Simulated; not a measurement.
Changing the temperature T: MOS capacitor with interface traps: C-V stretch-out, conductance peak and subthreshold swing. Computed by a small Python program. Command: `OMP_NUM_THREADS=1 python calculate.py 3006225 3006226 out.jsonl mostraps sweep`. One thread of a shared host (Intel(R) Xeon(R) Processor @ 2.30GHz), about 0.02 s of CPU time with the checks.

Energies at the interface are counted from the valence band. psi > 0 means bending towards depletion, so the surface potential is -psi. Boltzmann statistics, full ionisation, no quantum confinement. Traps are neutral when filled up to E_n, with a sharp (zero-temperature) occupation.

Inputs (values chosen for the exercise, modelled on GaN, with an insulator like SiO2):
```
quantity                               value         unit
gap E_g                                 3.39           eV
electron mass m_e                      0.201          m_0
valleys M_c                                1            -
hole mass m_h                           1.35          m_0
dielectric constant eps_s               9.51            -
doping N                             8.9e+16        cm^-3
insulator constant eps_ox               3.97            -
insulator thickness t_ox                  13           nm
work-function difference phi_ms         0.42            V
fixed charge N_f                    -5.9e+10        cm^-2
trap density D_0                     1.7e+12  cm^-2 eV^-1
neutrality level E_n                     2.3           eV
capture cross-section sigma            1e-15         cm^2
band bending towards depletion psi      0.42            V
edge density D_1                     2.8e+13  cm^-2 eV^-1
tail width w                            0.15           eV
```

Substrate: n-type. Trap spectrum: U-shaped.

Constants: m_0 = 9.1093837015e-31 kg; k_B = 1.380649e-23 J/K; h = 6.62607015e-34 J s; k_B = 8.617333262e-05 eV/K; eps_0 = 8.8541878128e-12 F/m; e = 1.602176634e-19 C.

Method:
- N_c = 2 M_c (2 pi m_e k_B T/h^2)^(3/2) and N_v = 2 (2 pi m_h k_B T/h^2)^(3/2), masses in units of m_0.
- n_i = sqrt(N_c N_v) exp(-E_g/2 k_B T); E_F = E_g - k_B T ln(N_c/N); phi_B = (k_B T/e) ln(N/n_i); L_D = sqrt(eps_s eps_0 k_B T/(e^2 N)); C_ox = eps_ox eps_0/t_ox.
- With u = psi/k_B T and r = (n_i/N)^2: F = sqrt(exp(-u) + u - 1 + r (exp(u) - u - 1)); Q_s = +sign(u) sqrt(2) eps_s eps_0 (k_B T/e) F/L_D; C_s = (eps_s eps_0/(sqrt(2) L_D)) |1 - exp(-u) + r (exp(u) - 1)|/F; at high frequency, below strong inversion, the terms in r are dropped.
- D(E) = D_0 + D_1 [exp(-E/w) + exp(-(E_g - E)/w)].
- E_F at the interface is E_s = E_F - psi; Q_it = -e int from E_n to E_s of D(E) dE; C_it = e D(E_s) (per volt); V_G = phi_ms - psi - (Q_s + Q_it + e N_f)/C_ox.
- C_LF = [1/C_ox + 1/(C_s + C_it)]^-1; C_HF = [1/C_ox + 1/C_s(HF)]^-1; high-low estimate D = [(1/C_LF - 1/C_ox)^-1 - (1/C_HF - 1/C_ox)^-1]/e; stretch-out |dV_G/d psi| = 1 + (C_s + C_it)/C_ox; swing factor at this bending (the subthreshold swing when psi lies between phi_B and 2 phi_B) S = ln(10) (k_B T/e)(1 + (C_s(HF) + C_it)/C_ox).
- v = sqrt(3 k_B T/m) with the majority mass; surface density n_s = N exp(-psi/k_B T); tau = 1/(sigma v n_s); for a continuum of levels G_p/omega = C_it ln(1 + omega^2 tau^2)/(2 omega tau), which peaks at omega tau = 1.98, the frequency 1.98/(2 pi tau); potential fluctuations are left out.

One run for each value:
```
temperature T (K)  peak frequency (Hz)  swing factor S (mV/decade)  C_HF (microF/cm^2)
160                          3.146e-05                       103.9             0.08386
210                          5.090e-02                       132.8             0.08417
250                          2.277e+00                       154.8             0.08442
300                          6.427e+01                       181.0             0.08474
340                          4.627e+02                       201.2             0.08499
390                          3.113e+03                       225.6             0.08532
430                          1.045e+04                       244.7             0.08558
480                          3.597e+04                       268.0             0.08591
```

Describe and explain the trends.

Over the rows, peak frequency (Hz) rises from 3.15e-5 to 36000 (exponent d ln y / d ln x 27 between the first rows and 11 between the last); swing factor S (mV/decade) rises from 104 to 268 (exponent d ln y / d ln x 0.90 between the first rows and 0.83 between the last); C_HF (microF/cm^2) rises from 0.0839 to 0.0859 (exponent d ln y / d ln x 0.014 between the first rows and 0.035 between the last). The peak frequency is activated through n_s = N exp(-psi/k_B T) at fixed bending.

Caution (rows 160, 210, 250): the bulk E_F lies within 3 k_B T of the majority band, where the dopants may be only partly ionised. Caution (all rows): traps deeper than about 24 k_B T and minority carriers reach equilibrium slowly or not at all, so the charges here are limits for very slow sweeps.

Extremes, crossings and ranges named in words are read from the listed rows.
